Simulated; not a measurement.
# Ellingham lines: oxide stability, oxygen pressures, gas ratios and reactions at interfaces, step by step

A worked calculation. Computed by a small Python program that keeps every step. Command: `OMP_NUM_THREADS=1 python calculate.py 3004883 3004884 out.jsonl elling walk`. One thread of a shared host (Intel(R) Xeon(R) Processor @ 2.30GHz), about 0.01 s of CPU time with the checks. Intermediate numbers are printed to about 5 digits and carried at full precision; extremes and crossings named in words are read from the listed rows.

dG = dH - T dS with constant dH and dS, pure solids at unit activity unless said otherwise, pressures in bar. The gas reaction is 2 CO + O2 -> 2 CO2. Melting, changes of phase, lower oxides and carbides, which would bend or add lines, are left out.

Inputs (values chosen for the exercise, modelled on MgO (oxide 1) and Cu2O (oxide 2)):
```
quantity                                       value       unit
dH of oxide 1                                  -1192  kJ/mol O2
dS of oxide 1                                   -213  J/(mol K)
dH of oxide 2                                 -336.3  kJ/mol O2
dS of oxide 2                                   -147  J/(mol K)
dH of the gas reaction                          -565  kJ/mol O2
dS of the gas reaction                          -174  J/(mol K)
metal atoms per O2 in oxide 1, n                   2          -
activity of metal 1 in an alloy              0.00021          -
temperature T                                   1225          K
gas ratio supplied, reducing over oxidising      1.6          -
dH of 2 C + O2 -> 2 CO                          -223  kJ/mol O2
dS of 2 C + O2 -> 2 CO                           175  J/(mol K)
```

Reactions per mole of O2: 2 Mg + O2 -> oxide 1; 4 Cu + O2 -> oxide 2. Gas buffer: CO/CO2.

Constants: R = 8.314462618 J/(mol K).

## Free energies and dissociation pressures

dG = dH - T dS; metal and oxide coexist at log10 p(O2) = dG/(R T ln 10).

dG of oxide 1 = -931.075 kJ/mol O2

dG of oxide 2 = -156.225 kJ/mol O2

log10 p(O2) of oxide 1 = -39.701

log10 p(O2) of oxide 2 = -6.6614

Oxide 1 lies lower, so its metal takes oxygen from the other oxide.

## Displacement at an interface

Metal 2 + oxide 1 -> metal 1 + oxide 2 has dG_x = dG_2 - dG_1 per mole of O2 moved. With metal 1 dissolved at activity a the reaction gains n R T ln a; it is at equilibrium for log10 a* = -dG_x/(n R T ln 10). The lines cross at T_x = (dH_2 - dH_1)/(dS_2 - dS_1).

dG_x, pure metals = 774.85 kJ/mol O2

dG_x at the activity a = 602.34 kJ/mol O2

log10 a* = -16.520

Crossing temperature T_x: none between 300 and 2500 K

Oxide 1 is stable against metal 2, which can dissolve metal 1 only up to the activity 10^-16.5. Compounds of the two metals and mixed oxides are left out and can change the verdict.

## The gas buffer

log10 p(O2) of the gas = dG_gas/(R T ln 10) - 2 log10(ratio); an oxide is in equilibrium with the ratio log10 r* = (dG_gas - dG_oxide)/(2 R T ln 10).

dG of the gas reaction = -351.85 kJ/mol O2

log10 p(O2) of the gas = -15.411

log10 r* of oxide 1 = 12.349

log10 r* of oxide 2 = -4.1707

The gas oxidises metal 1 and keeps metal 2 clean: selective oxidation. The window for selective oxidation is 16.52 decades of the ratio wide.

## Temperature at which the supplied gas reduces oxide 1; reduction by carbon

With r* the gas ratio in equilibrium with oxide 1 (a higher ratio reduces it), r* = ratio at T_r = (dH_gas - dH_1)/(dS_gas - dS_1 + 2 R ln ratio), given only if between 300 and 2500 K. Carbon reduces oxide 1 at 1 bar of CO above T_C = (dH_C - dH_1)/(dS_C - dS_1); log10 p(CO) at T = (dG_1 - dG_C)/(2 R T ln 10).

T_r: none between 300 and 2500 K

T_C = 2497.4 K

log10 p(CO) = -10.526

The CO line falls with T because the reaction makes gas, while oxide lines rise, so they cross. Pumping CO down to 1e-6 bar lowers T_C to 1569 K. Caution: T_C lies far above the range where constant dH and dS hold.

## The diagram

dG = dH - T dS for each reaction; the gas line is dG_gas - 2 R T ln(ratio), that is R T ln p(O2) of the supplied gas; the ratio in equilibrium with an oxide is log10 r* = (dG_gas - dG_oxide)/(2 R T ln 10).

Lines (kJ/mol O2):
```
T (K)   oxide 1  oxide 2  supplied gas  log10 r* 1  log10 r* 2
500    -1085.50  -262.80       -481.91      31.732     -11.241
650    -1053.55  -240.75       -456.98      24.174      -8.484
800    -1021.60  -218.70       -432.05      19.450      -6.761
950     -989.65  -196.65       -407.12      16.219      -5.582
1100    -957.70  -174.60       -382.20      13.868      -4.725
1250    -925.75  -152.55       -357.27      12.082      -4.073
1400    -893.80  -130.50       -332.34      10.678      -3.561
1600    -851.20  -101.10       -299.11       9.216      -3.028
```

Oxide 1 is stable in the supplied gas at all these T. Oxide 2 is reduced in the supplied gas at all these T. The gap of log10 r* between the oxides goes from 43.0 to 12.2 decades: it is the difference in dG over 2 R T ln 10. Caution: where the gas line lies below dH_C - T dS_C, the line of 2 C + O2 -> 2 CO, as it does in the colder rows at least, a gas at 1 bar of CO would drop soot.

Checks made by the program: the equilibrium ratio against the equilibrium constant of the reduction (relative difference below 1e-10).
